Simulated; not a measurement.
Changing the HCl per H2 in the feed y_h: gas equilibrium in the Si-H-Cl system over solid silicon: deposition, etching and selectivity. Computed by a small Python program. Command: `OMP_NUM_THREADS=1 python calculate.py 3009793 3009794 out.jsonl sicl sweep`. One thread of a shared host (Intel(R) Xeon(R) Processor @ 2.30GHz), about 0.3 s of CPU time with the checks.

Ideal gas over pure silicon; species H2, HCl, SiCl4, SiHCl3, SiH2Cl2, SiCl2; Cl2 and SiH4 are negligible. Pressures in bar.

Inputs (values chosen for the exercise, modelled on the Si-H-Cl system):
```
quantity                       value  unit
temperature T                   1270     K
pressure p                      0.01   bar
source per H2 in the feed y_s   0.09     -
start: log10 p(HCl)/bar           -3     -
largest number of steps           60     -
```

Silicon source: SiH2Cl2.

dH of formation from Si, H2, Cl2 (kJ/mol): HCl -94.92, SiCl4 -663.7, SiHCl3 -498.5, SiH2Cl2 -325.8, SiCl2 -171.4

dS of formation (J/(mol K)): HCl 5.98, SiCl4 -126, SiHCl3 -105, SiH2Cl2 -90.9, SiCl2 36.9

Constants: R = 8.314462618 J/(mol K).

Method:
- Per H2: Cl = 2 y_s + y_h, H = 2 + 2 y_s + y_h, Si = y_s. Cl/H is conserved; Si/Cl is not.
- K_i = exp[-(dH_i - T dS_i)/(R T)]. Eliminating Cl2 with HCl, a species SiH_a Cl_c has p = K_i K_HCl^(-c) p(HCl)^c p(H2)^((a - c)/2) =: Q_i p(HCl)^c p(H2)^((a - c)/2).
- Two unknowns: for a trial p(HCl), p(H2) follows from the sum of pressures = p; the residual is r = log10[(sum c p)/(2 p(H2) + sum a p)] - log10(Cl/H), the sums running over all species with c chlorine and a hydrogen atoms, HCl included.
- Newton steps in log10 p(HCl) with a backward difference of 1e-6; where no p(H2) fits (a dash) the trial is lowered by 0.5 and later steps stay below it, by halving; the larger root for p(H2) is taken; stop at |r| < 1e-10.
- (Si/Cl) in equilibrium = sum of silicon species/(sum c p). Yield = 1 - (Si/Cl)eq/(Si/Cl)feed: positive for deposition, negative for etching. The feed is at the boundary when y_s/(Cl per H2) equals the equilibrium ratio.

One run for each value:
```
HCl per H2 in the feed y_h  equilibrium yield  Si/Cl in equilibrium  Si/Cl in the feed  share of chlorine as HCl
0.018                                 0.53488               0.21142            0.45455                   0.51026
0.026                                 0.51029               0.21395            0.43689                   0.50233
0.036                                 0.47938               0.21692            0.41667                   0.49291
0.052                                 0.42962               0.22127            0.38793                   0.47884
0.073                                 0.36380               0.22632            0.35573                   0.46204
0.100                                 0.27851               0.23191            0.32143                   0.44281
0.150                                 0.11916               0.24023            0.27273                   0.41280
0.210                                -0.07362               0.24776            0.23077                   0.38393
0.300                                -0.36455               0.25585            0.18750                   0.35063
```

Describe and explain the trends.

Over the rows, equilibrium yield falls from 0.535 to -0.365; Si/Cl in equilibrium rises from 0.211 to 0.256 (exponent d ln y / d ln x 0.032 between the first rows and 0.090 between the last); Si/Cl in the feed falls from 0.455 to 0.188 (exponent d ln y / d ln x -0.11 between the first rows and -0.58 between the last). Added HCl lowers Si/Cl of the feed, which meets that of the equilibrium between y_h = 0.15 and 0.21, the boundary between growth and etching.
